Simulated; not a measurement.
Current of a Schottky diode by thermionic-emission-diffusion theory, and its read-back from I-V-T and C-V data. Changing the mobility mu. Computed by a small Python program. Command: `OMP_NUM_THREADS=1 python calculate.py 3000108 3000109 out.jsonl schottky sweep`. One thread of a shared host (Intel(R) Xeon(R) Processor @ 2.30GHz), about 0.01 s of CPU time with the checks.

Full ionisation, no tunnelling, no recombination current. V is the voltage across the junction itself, forward positive.

Inputs (values chosen for the exercise, modelled on n-type Ga2O3): Richardson constant A* = 32.8 A/(cm^2 K^2); effective density of states at 300 K, N_c = 3.8e+18 1/cm^3; permittivity eps = 10.2; barrier without image force phi_0 = 1.04 eV; doping N = 3e+16 1/cm^3; series resistance R_s = 5.7 milliohm cm^2; junction voltage V = 0.34 V; temperature T = 300 K.

Barrier: uniform.

Constants: k_B = 8.617333262e-05 eV/K; e = 1.602176634e-19 C; eps_0 = 8.8541878128e-12 F/m.

Method:
- N_c(T) = N_c (T/300 K)^(3/2); V_bi = phi_0 - (k_B T/e) ln(N_c(T)/N); surface field F = sqrt(2 e N (V_bi - V - k_B T/e)/(eps eps_0)); image lowering d_phi = sqrt(e F/(4 pi eps eps_0)); effective barrier phi = phi_0 - d_phi.
- Collection velocity v_R = A* T^2/(e N_c(T)); diffusion velocity v_D = mu F; J = e N_c(T) v_R/(1 + v_R/v_D) exp(-phi/k_B T) [exp(e V/k_B T) - 1].
- Terminal voltage V + J R_s.
- Ideality n = (e/k_B T)/(d ln J/dV) by a central difference of +/- 1 mV; J_0 = J exp(-e V/(n k_B T)); apparent barrier phi_IV = k_B T ln(A* T^2/J_0); a C-V plot gives phi_CV = phi_0, the mean without lowering.

One run for each value:
```
mobility mu (cm^2/(V s))  current density J (A/cm^2)  apparent barrier phi_IV (eV)  ideality factor n  v_D (cm/s)
0.5                                       1.4314e-07                        1.1195             1.0398  3.8221e+04
1.6                                       4.5031e-07                        1.0900             1.0394  1.2231e+05
5                                         1.3373e-06                        1.0623             1.0382  3.8221e+05
16                                        3.6867e-06                        1.0371             1.0349  1.2231e+06
50                                        8.0676e-06                        1.0188             1.0289  3.8221e+06
160                                       1.3106e-05                        1.0084             1.0221  1.2231e+07
500                                       1.6242e-05                        1.0043             1.0179  3.8221e+07
1600                                      1.7604e-05                        1.0028             1.0161  1.2231e+08
5000                                      1.8073e-05                        1.0023             1.0155  3.8221e+08
```

Over the rows, current density J (A/cm^2) rises from 1.43e-7 to 1.81e-5 (exponent d ln y / d ln x 0.99 between the first rows and 0.023 between the last); apparent barrier phi_IV (eV) falls from 1.12 to 1.00 (exponent d ln y / d ln x -0.023 between the first rows and -4.2e-4 between the last); ideality factor n falls from 1.04 to 1.02 (exponent d ln y / d ln x -3.5e-4 between the first rows and -5.4e-4 between the last). At the high end the exponent of current density J is 0.02, close to 0: thermionic emission limits. At the low end the exponent of current density J is 0.99, close to 1: diffusion limits. Reading a diffusion-limited diode with the thermionic formula overstates the barrier by k_B T ln(1 + v_R/v_D).
